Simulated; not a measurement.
## Capacitances from the charging energies

Inverse problem. A double dot with total capacitances C1, C2 and mutual capacitance Cm has EC1 = q^2 C2/(C1 C2 - Cm^2), EC2 = q^2 C1/(C1 C2 - Cm^2), ECm = q^2 Cm/(C1 C2 - Cm^2). Find C1, C2 and Cm.

Constants: q = 1.602176634e-19 C. Results are converted to the units shown.

EC1, EC2 and ECm (meV): [12.095332, 12.651334, 2.6432903]

Answer. The capacitance matrix is q^2 times the inverse of the energy matrix.

C1 = 13.88 aF
C2 = 13.27 aF
Cm = 2.900 aF

A small program, `OMP_NUM_THREADS=1 python calculate.py 2470135 2470136 out.jsonl`; Intel Xeon 2.30GHz, shared host, one thread, about 0.01 s.
